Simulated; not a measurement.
# Polytypes and stacking faults of a tetrahedral semiconductor in an axial Ising model with couplings up to third neighbours, step by step

A worked calculation. Computed by a small Python program that keeps every step. Command: `OMP_NUM_THREADS=1 python calculate.py 3018137 3018138 out.jsonl polytype walk`. One thread of a shared host (Intel(R) Xeon(R) Processor @ 2.30GHz), about 0.01 s of CPU time with the checks. Intermediate numbers are printed to about 7 digits and carried at full precision; extremes and crossings named in words are read from the listed rows.

Each double layer has s = +1 or -1 for the sense of its stacking step; E per pair of atoms = E0 - sum_n J_n <s_i s_(i+n)>, n = 1, 2, 3. Hexagonality h = (1 - <s_i s_(i+1)>)/2.

Inputs (values chosen for the exercise, of the order of those of GaAs for J, a, G and the gaps): J1 = 10.9 meV/pair; J2 = -0.793 meV/pair; J3 = -0.26 meV/pair; basal lattice constant a = 4 angstrom; shear modulus G = 47 GPa; Poisson ratio nu = 0.29; gap of 3C = 1.52 eV; gap of 4H = 1.51 eV; binding energy of the fault level E_b = 0.046 eV; in-plane mass m = 0.48 m0; effective density of states N_c at 300 K = 2.9e+19 1/cm^3; electron density n = 1.3e+17 1/cm^3; temperature T = 400 K.

Host polytype: 3C.

Constants: 1 eV/angstrom^2 = 16.02176634 J/m^2; m_0 = 9.1093837015e-31 kg; hbar = 1.054571817e-34 J s; k_B = 1.380649e-23 J/K; k_B = 8.617333262e-05 eV/K.

## Energies of the polytypes

correlations of the repeat units 3C (+), 2H (+-), 4H (++--), 6H (+++---), 15R (+++--), 8H (++++----), 21R (++++---), 9R (++-), rows 3C, 2H, 4H, 6H, 15R, 8H, 21R, 9R, columns n = 1, n = 2, n = 3:
```
[[1.000000, 1.000000, 1.000000],
 [-1.000000, 1.000000, -1.000000],
 [0.000000, -1.000000, 0.000000],
 [0.333333, -0.333333, -1.000000],
 [0.200000, -0.600000, -0.600000],
 [0.500000, 0.000000, -0.500000],
 [0.428571, -0.142857, -0.714286],
 [-0.333333, -0.333333, 1.000000]]
```

E - E(3C) = sum_n J_n (1 - C_n), C_n = <s_i s_(i+n)>. The gap is taken linear in h between 3C (h = 0) and 4H (h = 1/2), a rough rule, with a dash beyond.

Polytypes:
```
polytype         h  E - E(3C) (meV/pair)  gap by the linear rule (eV)
3C        0.000000               0.00000                     1.520000
2H        1.000000              21.28000                            -
4H        0.500000               9.05400                     1.510000
6H        0.333333               5.68933                     1.513333
15R       0.400000               7.03520                     1.512000
8H        0.250000               4.26700                     1.515000
21R       0.285714               4.87657                     1.514286
9R        0.666667              13.47600                            -
```

E(2H) - E(3C) = 21.28 meV/pair

E(4H) - E(3C) = 9.054 meV/pair

E(6H) - E(3C) = 5.689333 meV/pair

The lowest is 3C, 4.267 meV/pair below 8H. J1/|J2| = 13.75: for J3 = 0 and J2 < 0 the ground state is 2H below -2, 4H between -2 and 2, and 3C above 2; at 2 itself all periods with bands of two or more layers are degenerate.

## Back from three energies to J1, J2, J3

With d2, d4, d6 the energies of 2H, 4H, 6H over 3C: d2 = 2 J1 + 2 J3, d4 = J1 + 2 J2 + J3, d6 = (2/3) J1 + (4/3) J2 + 2 J3, so J2 = (d4 - d2/2)/2, J3 = (3/4)(d6 - (2/3) d4), J1 = d2/2 - J3.

J1 recovered = 10.9 meV/pair

J2 recovered = -0.793 meV/pair

J3 recovered = -0.2600000 meV/pair

## Stacking-fault energies

fault coefficients k_n, rows intrinsic, extrinsic, twin boundary, columns J1, J2, J3:
```
[[4, 4, 4],
 [4, 8, 8],
 [2, 4, 6]]
```

Faults in 3C: the sequences intrinsic (-), extrinsic (--), twin boundary (+ turns to -) are put between perfect repeats; k_n = (layers x C_n of the host) - sum_i s_i s_(i+n). gamma = sum k_n J_n/A, A = (sqrt 3/2) a^2; 1 meV/angstrom^2 = 16.02177 mJ/m^2.

gamma (mJ/m^2): intrinsic 45.54322, extrinsic 40.67300, twin boundary 19.73524

energy of the glide fault, intrinsic = 45.54322 mJ/m^2

The cheapest is the twin boundary fault.

## Splitting of a basal screw dislocation

Screw line, bounded by the intrinsic fault of energy gamma: b = a, partials b_p = a/sqrt 3; d = G b_p^2 (2 - 3 nu)/(8 pi gamma (1 - nu)). One partial is driven off by the shear stress gamma/b_p along its Burgers vector.

splitting width d = 3.485404 nm

stress to open the fault = 197.2079 MPa

## Electronic energy gained by the fault

The fault binds electrons in a two-dimensional band E_b below the conduction edge, g2 = m m0/(pi hbar^2) for one valley. With the Fermi level held by the bulk, eta = ln[n/N_c(T)], N_c(T) = N_c (T/300)^1.5, the grand potential falls by g2 (k_B T)^2 F1(x), x = eta + E_b/(k_B T), F1(x) = integral from 0 to infinity of ln(1 + exp(x - t)) dt; sheet density g2 k_B T ln(1 + e^x). Band bending by the trapped charge is left out, so the gain is an upper bound. Net fault energy = gamma of the intrinsic fault less the electronic gain.

x = -4.504520

sheet density = 7.601383e+10 1/cm^2

electronic gain = 0.004209493 mJ/m^2

net fault energy = 45.53901 mJ/m^2

The gain offsets 0.0092 % of the fault energy. Caution: rows with n above 0.3 N_c(T) are near degeneracy, where eta = ln(n/N_c) underestimates the Fermi level.

## Gain against electron density

The formulas are those given above.

At T:
```
n (1/cm^3)          x  sheet density (1/cm^2)  gain (mJ/m^2)    gain/gamma  gain/gamma at T + 200 K
1.00e+14    -11.67464            5.879466e+07   3.246998e-06  7.129488e-08             5.596456e-08
1.00e+15     -9.37205            5.879241e+08   3.246936e-05  7.129352e-07             5.596418e-07
1.00e+16     -7.06947            5.876991e+09   3.246315e-04  7.127988e-06             5.596045e-06
1.00e+17     -4.76688            5.854624e+10   3.240126e-03  7.114398e-05             5.592313e-05
1.00e+18     -2.46430            5.642746e+11   3.180443e-02  6.983352e-04             5.555475e-04
5.00e+18     -0.85486            2.449512e+12   1.477340e-01  3.243819e-03             2.700745e-03
2.00e+19      0.53143            6.868346e+12   4.838511e-01  1.062400e-02             9.863412e-03
```

For x well below 0 the gain is k_B T times the sheet density and linear in n; for x well above 0 the well fills and the gain grows only about as x^2. It stays below the fault energy in all rows; 200 K more changes it by a factor 0.79 at 1e16.

Checks made by the program: the recovered constants (relative difference below 1e-10).
